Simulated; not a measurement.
Changing the segregation energy E_s: surface segregation during layer-by-layer epitaxy: two-layer exchange kinetics and the shape of quantum wells and delta layers. Computed by a small Python program. Command: `OMP_NUM_THREADS=1 python calculate.py 3002908 3002909 out.jsonl mbeseg sweep`. One thread of a shared host (Intel(R) Xeon(R) Processor @ 2.30GHz), about 0.06 s of CPU time with the checks.

Atoms A and B exchange only between the growing layer and the one below it. B is supplied for N layers, then pure A follows.

Inputs (values chosen for the exercise, close to those used for indium in GaAs): barrier E1 for B to move up = 1.79 eV; attempt frequency nu = 10 THz; growth rate G = 1.4 layers/s; share x0 of B in the flux during the well = 0.25; layers in the well N = 1; layer thickness = 2.83 angstrom; temperature T = 490 C.

Constants: k_B = 8.617333262e-05 eV/K.

Method:
- p1 = nu exp(-E1/(k_B T)) (B up, A down), p2 = nu exp(-(E1 + E_s)/(k_B T)) (B down); time per layer tau = 1/G; K = p1/p2.
- Temperatures in kelvin are T(C) + 273.15.
- Dilute equilibrium share passed up per layer R_eq = K/(1 + K).
- Each layer is deposited complete with B share x_dep and then exchanges for the time tau = 1/G with the layer below, whose share is b (total c = s + b fixed): ds/dt = p1 b (1 - s) - p2 s (1 - b), s(0) = x_dep. With the roots s1 < s2 of the right side, (s - s1)/(s - s2) = [(s(0) - s1)/(s(0) - s2)] exp(-(p1 - p2)(s2 - s1) tau). The lower layer is then buried with c - s, and s becomes the b of the next layer.
- In the dilute tail each layer passes up the share R = R_eq (1 - exp(-(p1 + p2) tau)); decay length = -layer thickness/ln R.
- Index 0 is the last layer of pure A below the well. Share of B outside the intended layers 1..N = 1 - (sum over 1..N)/(N x0).

One run for each value:
```
segregation energy E_s (eV)  share passed up R  decay length (angstrom)  peak share (largest buried share)    R_eq
0.03                                    0.6121                      5.8                             0.1003  0.6121
0.10                                    0.8206                     14.3                             0.0514  0.8206
0.17                                    0.9299                     38.9                             0.0218  0.9299
0.24                                    0.9746                    110.2                             0.0082  0.9747
0.31                                    0.9911                    316.2                             0.0029  0.9911
```

Over the rows, share passed up R rises from 0.612 to 0.991 (exponent d ln y / d ln x 0.24 between the first rows and 0.065 between the last); decay length (angstrom) rises from 5.77 to 316 (exponent d ln y / d ln x 0.76 between the first rows and 4.1 between the last); peak share (largest buried share) falls from 0.100 to 0.00294 (exponent d ln y / d ln x -0.56 between the first rows and -4.0 between the last). R follows R_eq = K/(1 + K), and the decay length grows about as K once K is large. Left out: 0.390, 0.460, 0.530, 0.600 (the tail is too long to list).

Caution (all rows): two-layer exchange with complete layers is a simplification that can understate segregation at low temperature; desorption, step-edge exchange and surfactants are left out.

Extremes, crossings and ranges named in words are read from the listed rows.
